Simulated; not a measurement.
# Interstitial-substitutional diffusion of a fast metal impurity in a wafer (kick-out and dissociative mechanisms), step by step

A worked calculation. Computed by a small Python program that keeps every step. Command: `OMP_NUM_THREADS=1 python calculate.py 3011547 3011548 out.jsonl kickout walk`. One thread of a shared host (Intel(R) Xeon(R) Processor @ 2.30GHz), about 0.3 s of CPU time with the checks. Intermediate numbers are printed to about 5 digits and carried at full precision; extremes and crossings named in words are read from the listed rows.

The metal moves as an interstitial A_i and dissolves on lattice sites either by kicking out a self-interstitial (A_i = A_s + I) or by filling a vacancy (A_i + V = A_s). With A_i at its solubility, local equilibrium and c = C_s/C_s*, self-interstitials and vacancies obey C_I/C_I* = 1/c and C_V/C_V* = c.

Inputs (values chosen for the exercise, loosely like those of gold in silicon):
```
quantity                            value      unit
prefactor of D_i C_i*             2.7e+21  1/(cm s)
energy of D_i C_i*                   2.99        eV
prefactor of D_I C_I*             1.5e+26  1/(cm s)
energy of D_I C_I*                   4.95        eV
prefactor of D_V C_V*             3.6e+22  1/(cm s)
energy of D_V C_V*                   4.12        eV
prefactor of the solubility C_s*    8e+22    1/cm^3
energy of C_s*                       1.74        eV
temperature T                        1200         C
wafer thickness d                     775        um
time t                               6800         s
```

Constants: k_B = 8.617333262e-05 eV/K.

## Effective diffusivities

Each transport product and the solubility is prefactor x exp(-energy/(k_B T)). D_A = D_i C_i*/C_s*, D_K = D_I C_I*/C_s*, D_F = D_V C_V*/C_s*. Temperatures in kelvin are T(C) + 273.15.

solubility C_s* = 8.9206e+16 1/cm^3

D_A = 1.7861e-06 cm^2/s

D_K = 1.9557e-08 cm^2/s

D_F = 3.2435e-09 cm^2/s

D_A is 78 times D_K + D_F: in a crystal free of sinks, and as long as D_K/c stays well below D_A, the removal of self-interstitials or the supply of vacancies limits its uptake.

## Diffusivity against concentration

In defect-free silicon dc/dt = d/dx [(D_K/c^2 + D_F) dc/dx], c = 1 at both faces. D_K = D_I C_I*/C_s* and D_F = D_V C_V*/C_s*. The two terms are equal at c* = sqrt(D_K/D_F). Take c = 1, 0.5, 0.2, 0.1, 0.03 and 0.01.

c* = 2.4555

Effective diffusivity (cm^2/s):
```
c     kick-out term       total
1.00     1.9557e-08  2.2801e-08
0.50     7.8228e-08  8.1472e-08
0.20     4.8893e-07  4.9217e-07
0.10     1.9557e-06  1.9589e-06
0.03     2.1730e-05  2.1733e-05
0.01     1.9557e-04  1.9557e-04
```

c* exceeds 1, so kick-out leads at every c reached in in-diffusion. As c falls towards D_K/D_A = 0.011 the supply of A_i no longer keeps up, and the kick-out term levels off as D_K/(c + D_K/D_A)^2.

## Closed forms

Pure kick-out: the centre rises as c_m = (2/d) sqrt(pi D_K t) while c_m is small. Pure dissociative or sink-rich cases give erfc profiles with depth 2 sqrt(D_F t) or 2 sqrt(D_A t). The short time that the interstitial metal needs to fill the wafer is neglected.

centre value c_m, closed form = 0.52748

depth 2 sqrt(D_F t) = 93.928 um

depth 2 sqrt(D_A t) = 2204.1 um

Caution: the depth 2 sqrt(D_A t) exceeds half the wafer, so in a sink-rich wafer the profiles from the two faces overlap and a single erfc no longer holds. Caution: c_m is no longer small, and the square-root law is derived for small c_m only.

## Profile at time t

Numerical solution on half the wafer: 70 cells graded towards the face (edges at (d/2)(j/70)^2.5), flux = -gradient of the potential u = -D_K/c + D_F c, start c = 1e-4, stiff integration with tolerance 1e-6; results hold three digits (further zeros are padding). Metal per area = 2 C_s* x integral of c over the half wafer.

Profile:
```
depth (um)      c  erfc with D_F alone
0.78        0.996                0.991
1.9         0.991                0.977
3.9         0.982                0.953
12          0.947                0.857
39          0.845                0.557
78          0.734                 0.24
160         0.594                0.016
270         0.508             4.80e-05
370         0.483             2.53e-08
```

centre value c, numerical = 0.482

metal dissolved per area = 4.24e+15 1/cm^2

c drops to 0.947 within 3 % of the half thickness and is 0.482 at the centre: a U-shaped profile, since D_K/c^2 is small at the faces and large inside. The closed form gives 0.527 at the centre.

Checks made by the program: numerical centre value without vacancies against the square-root law, at c_m = 0.03 (relative difference 3e-03).
